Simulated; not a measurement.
Interface traps by the conductance method, one level: admittance against frequency.

MOS capacitor on an n-type substrate; psi is the band bending, negative in depletion; only majority carriers are counted. The traps exchange electrons with the conduction band; their admittance lies in parallel with Cd, and that pair in series with Cox and Rs. w = 2 pi f.

Cox = 3.9 eps0/EOT, LD = sqrt(eps0 eps_r Vt/(q Nd)), u = psi/Vt, Cd = (eps0 eps_r/(sqrt(2) LD)) |exp(u) - 1|/sqrt(exp(u) - u - 1); ns = Nd exp(u); tau = ft/(sn vth ns), Cit = q Nt ft (1 - ft)/Vt. With x = w tau: Gp/w = Cit x/(1 + x^2), Cp = Cd + Cit/(1 + x^2). Z = Rs + 1/(i w Cox) + 1/(Gp + i w Cp); the bridge reads 1/Z = Gm + i w Cm. Ignoring Rs: Gp/w = w Cox^2 Gm/[Gm^2 + w^2 (Cox - Cm)^2].

Parameters, values chosen for the exercise; band and dielectric values close to those of gallium nitride:
```
symbol,value,unit,meaning
T,300,K,temperature
eps_r,9.63,,relative permittivity
Nd,5e16,cm^-3,donor density
EOT,2,nm,equivalent oxide thickness
ps,-0.204,V,band bending psi
sn,1.1e-17,cm^2,capture cross-section for electrons
vth,2.6e7,cm/s,thermal velocity
Nt,2.3e11,cm^-2,density of the level
Rs,0.0038,ohm cm^2,series resistance times area
ft,0.64,,occupation of the level at this bias
```

Constants: q = 1.602176634e-19 C, kB = 1.380649e-23 J/K, Vt = kB T/q, eps0 = 8.8541878128e-14 F/cm where lengths are in cm. Results are converted to the units shown.

Admittance against frequency:
```
f (Hz)        x  Gp/w (nF/cm^2)  Cp (nF/cm^2)  Cm (nF/cm^2)  Gm/w (nF/cm^2)  extracted Gp/w (nF/cm^2)
41      0.03082           10.11         466.5         367.3           6.268                     10.11
90      0.06766           22.12         465.3         366.7           13.72                     22.12
200      0.1503           48.29         459.6         363.6           30.10                     48.29
430      0.3233           96.12         435.8         350.7           61.16                     96.12
930      0.6991           154.2         359.0         305.0           105.1                     154.2
2000      1.503           151.4         239.1         219.0           116.1                     151.4
4400      3.308           90.97         165.9         155.0           75.55                     90.98
9700      7.292           44.21         144.5         134.2           37.63                     44.21
21000     15.79           20.72         139.7         129.5           17.74                     20.73
46000     34.58           9.489         138.7         128.4           8.149                     9.510
1e5       75.17           4.368         138.5         128.2           3.783                     4.414
```

What does the table show?

Gp/w goes from 10.1 through a maximum of 154 (at f = 930 Hz among the rows listed) to 4.37 nF/cm^2; the exact peak is 164 nF/cm^2 at 1330 Hz. Cp falls from 467 towards Cd = 138 nF/cm^2 as the traps cease to follow. Among the rows the measured Gm/w is largest at 2000 Hz, above the peak of Gp/w, because Cox in series shortens the time constant.

Numbers from a small program (`OMP_NUM_THREADS=1 python calculate.py 2030146 2030147 out.jsonl`; about 0.01 s on one thread of a shared Intel Xeon 2.30GHz).
